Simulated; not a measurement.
Worked calculation: Ellingham lines: oxide stability, oxygen pressures, gas ratios and reactions at interfaces. Computed by a small Python program that keeps every step. Command: `OMP_NUM_THREADS=1 python calculate.py 3012503 3012504 out.jsonl elling walk`. One thread of a shared host (Intel(R) Xeon(R) Processor @ 2.30GHz), about 0.01 s of CPU time with the checks. Intermediate numbers are printed to about 6 digits and carried at full precision; extremes and crossings named in words are read from the listed rows.

dG = dH - T dS with constant dH and dS, pure solids at unit activity unless said otherwise, pressures in bar. The gas reaction is 2 CO + O2 -> 2 CO2. Melting, changes of phase, lower oxides and carbides, which would bend or add lines, are left out.

Inputs (values chosen for the exercise, modelled on CoO (oxide 1) and TiO2 (oxide 2)):
```
quantity                                      value       unit
dH of oxide 1                                -466.5  kJ/mol O2
dS of oxide 1                                  -138  J/(mol K)
dH of oxide 2                                -940.3  kJ/mol O2
dS of oxide 2                                  -174  J/(mol K)
dH of the gas reaction                         -565  kJ/mol O2
dS of the gas reaction                         -174  J/(mol K)
metal atoms per O2 in oxide 1, n                  2          -
activity of metal 1 in an alloy                0.15          -
temperature T                                  1100          K
gas ratio supplied, reducing over oxidising    0.02          -
dH of 2 C + O2 -> 2 CO                         -223  kJ/mol O2
dS of 2 C + O2 -> 2 CO                          175  J/(mol K)
```

Reactions per mole of O2: 2 Co + O2 -> oxide 1; Ti + O2 -> oxide 2. Gas buffer: CO/CO2.

Constants: R = 8.314462618 J/(mol K).

## Free energies and dissociation pressures

dG = dH - T dS; metal and oxide coexist at log10 p(O2) = dG/(R T ln 10).

dG of oxide 1 = -314.7 kJ/mol O2

dG of oxide 2 = -748.9 kJ/mol O2

log10 p(O2) of oxide 1 = -14.9436

log10 p(O2) of oxide 2 = -35.5616

Oxide 2 lies lower, so its metal takes oxygen from the other oxide.

## Displacement at an interface

Metal 2 + oxide 1 -> metal 1 + oxide 2 has dG_x = dG_2 - dG_1 per mole of O2 moved. With metal 1 dissolved at activity a the reaction gains n R T ln a; it is at equilibrium for log10 a* = -dG_x/(n R T ln 10). The lines cross at T_x = (dH_2 - dH_1)/(dS_2 - dS_1).

dG_x, pure metals = -434.2 kJ/mol O2

dG_x at the activity a = -468.902 kJ/mol O2

log10 a* = 10.3090

Crossing temperature T_x: none between 300 and 2500 K

Metal 2 reduces oxide 1 at any activity of metal 1 up to 1, since a* is not below 1: an interlayer of oxide 2 grows. Compounds of the two metals and mixed oxides are left out and can change the verdict.

## The gas buffer

log10 p(O2) of the gas = dG_gas/(R T ln 10) - 2 log10(ratio); an oxide is in equilibrium with the ratio log10 r* = (dG_gas - dG_oxide)/(2 R T ln 10).

dG of the gas reaction = -373.6 kJ/mol O2

log10 p(O2) of the gas = -14.3425

log10 r* of oxide 1 = -1.39844

log10 r* of oxide 2 = 8.91058

The gas oxidises both metals. The window for selective oxidation is 10.31 decades of the ratio wide.

## Temperature at which the supplied gas reduces oxide 1; reduction by carbon

With r* the gas ratio in equilibrium with oxide 1 (a higher ratio reduces it), r* = ratio at T_r = (dH_gas - dH_1)/(dS_gas - dS_1 + 2 R ln ratio), given only if between 300 and 2500 K. Carbon reduces oxide 1 at 1 bar of CO above T_C = (dH_C - dH_1)/(dS_C - dS_1); log10 p(CO) at T = (dG_1 - dG_C)/(2 R T ln 10).

T_r: 975 K

T_C = 777.955 K

log10 p(CO) = 2.39325

The CO line falls with T because the reaction makes gas, while oxide lines rise, so they cross. Pumping CO down to 1e-6 bar lowers T_C to 449 K, where kinetics, not equilibrium, decide.

## The diagram

dG = dH - T dS for each reaction; the gas line is dG_gas - 2 R T ln(ratio), that is R T ln p(O2) of the supplied gas; the ratio in equilibrium with an oxide is log10 r* = (dG_gas - dG_oxide)/(2 R T ln 10).

Lines (kJ/mol O2):
```
T (K)  oxide 1  oxide 2  supplied gas  log10 r* 1  log10 r* 2
500     -397.5   -853.3      -445.474    -4.20481     19.6033
650     -376.8   -827.2      -409.616    -3.01750     15.0794
800     -356.1   -801.1      -373.758    -2.27543     12.2520
950     -335.4   -775.0      -337.900    -1.76770     10.3175
1100    -314.7   -748.9      -302.042    -1.39844      8.9106
1250    -294.0   -722.8      -266.184    -1.11780      7.8413
1400    -273.3   -696.7      -230.326    -0.89730      7.0012
1600    -245.7   -661.9      -182.516    -0.66761      6.1260
```

Oxide 1 is reduced up to and stable beyond a temperature between 950 and 1100 K. Oxide 2 is stable in the supplied gas at all these T. The gap of log10 r* between the oxides goes from 23.8 to 6.8 decades: it is the difference in dG over 2 R T ln 10. Caution: where the gas line lies below dH_C - T dS_C, the line of 2 C + O2 -> 2 CO, as it does in the colder rows at least, a gas at 1 bar of CO would drop soot.

Checks made by the program: the equilibrium ratio against the equilibrium constant of the reduction (relative difference below 1e-10).
